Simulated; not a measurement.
MOS capacitor with interface traps: C-V stretch-out, conductance peak and subthreshold swing. Changing the insulator thickness t_ox. Computed by a small Python program. Command: `OMP_NUM_THREADS=1 python calculate.py 3031621 3031622 out.jsonl mostraps sweep`. One thread of a shared host (Intel(R) Xeon(R) Processor @ 2.30GHz), about 0.01 s of CPU time with the checks.

Energies at the interface are counted from the valence band. psi > 0 means bending towards depletion, so the surface potential is -psi. Boltzmann statistics, full ionisation, no quantum confinement. Traps are neutral when filled up to E_n, with a sharp (zero-temperature) occupation.

Inputs (values chosen for the exercise, modelled on GaN, with an insulator like SiO2):
```
quantity                               value         unit
gap E_g                                 3.41           eV
electron mass m_e                      0.196          m_0
valleys M_c                                1            -
hole mass m_h                           1.35          m_0
dielectric constant eps_s               9.73            -
doping N                             2.9e+15        cm^-3
insulator constant eps_ox               4.05            -
work-function difference phi_ms        -0.84            V
fixed charge N_f                    -1.4e+11        cm^-2
trap density D_0                     4.3e+11  cm^-2 eV^-1
neutrality level E_n                    1.59           eV
band bending towards depletion psi      0.54            V
temperature T                            350            K
```

Substrate: n-type. Trap spectrum: flat.

Constants: m_0 = 9.1093837015e-31 kg; k_B = 1.380649e-23 J/K; h = 6.62607015e-34 J s; k_B = 8.617333262e-05 eV/K; eps_0 = 8.8541878128e-12 F/m; e = 1.602176634e-19 C.

Method:
- N_c = 2 M_c (2 pi m_e k_B T/h^2)^(3/2) and N_v = 2 (2 pi m_h k_B T/h^2)^(3/2), masses in units of m_0.
- n_i = sqrt(N_c N_v) exp(-E_g/2 k_B T); E_F = E_g - k_B T ln(N_c/N); phi_B = (k_B T/e) ln(N/n_i); L_D = sqrt(eps_s eps_0 k_B T/(e^2 N)); C_ox = eps_ox eps_0/t_ox.
- With u = psi/k_B T and r = (n_i/N)^2: F = sqrt(exp(-u) + u - 1 + r (exp(u) - u - 1)); Q_s = +sign(u) sqrt(2) eps_s eps_0 (k_B T/e) F/L_D; C_s = (eps_s eps_0/(sqrt(2) L_D)) |1 - exp(-u) + r (exp(u) - 1)|/F; at high frequency, below strong inversion, the terms in r are dropped.
- D(E) = D_0.
- E_F at the interface is E_s = E_F - psi; Q_it = -e int from E_n to E_s of D(E) dE; C_it = e D(E_s) (per volt); V_G = phi_ms - psi - (Q_s + Q_it + e N_f)/C_ox.
- C_LF = [1/C_ox + 1/(C_s + C_it)]^-1; C_HF = [1/C_ox + 1/C_s(HF)]^-1; high-low estimate D = [(1/C_LF - 1/C_ox)^-1 - (1/C_HF - 1/C_ox)^-1]/e; stretch-out |dV_G/d psi| = 1 + (C_s + C_it)/C_ox; swing factor at this bending (the subthreshold swing when psi lies between phi_B and 2 phi_B) S = ln(10) (k_B T/e)(1 + (C_s(HF) + C_it)/C_ox).

One run for each value:
```
insulator thickness t_ox (nm)  swing factor S (mV/decade)  C_HF (microF/cm^2)  stretch-out  gate voltage V_G (V)
1.5                                                  72.0             0.01965        1.037                -1.348
2.7                                                  74.1             0.01952        1.067                -1.323
5.0                                                  78.0             0.01928        1.124                -1.274
9.1                                                  85.1             0.01886        1.225                -1.187
17.0                                                 98.7             0.01811        1.421                -1.019
30.0                                                121.0             0.01700        1.742                -0.743
55.0                                                163.9             0.01520        2.361                -0.212
100.0                                               241.2             0.01276        3.474                 0.744
```

Over the rows, swing factor S (mV/decade) rises from 72.0 to 241 (exponent d ln y / d ln x 0.048 between the first rows and 0.65 between the last); C_HF (microF/cm^2) falls from 0.0197 to 0.0128 (exponent d ln y / d ln x -0.011 between the first rows and -0.29 between the last); stretch-out rises from 1.04 to 3.47 (exponent d ln y / d ln x 0.048 between the first rows and 0.65 between the last). At the low end the exponent of C_HF is -0.01, close to 0: the depletion capacitance rules the series. A thinner insulator raises C_ox, so the same traps and the same depletion layer cost less gate voltage.

Caution (all rows): traps deeper than about 24 k_B T and minority carriers reach equilibrium slowly or not at all, so the charges here are limits for very slow sweeps.
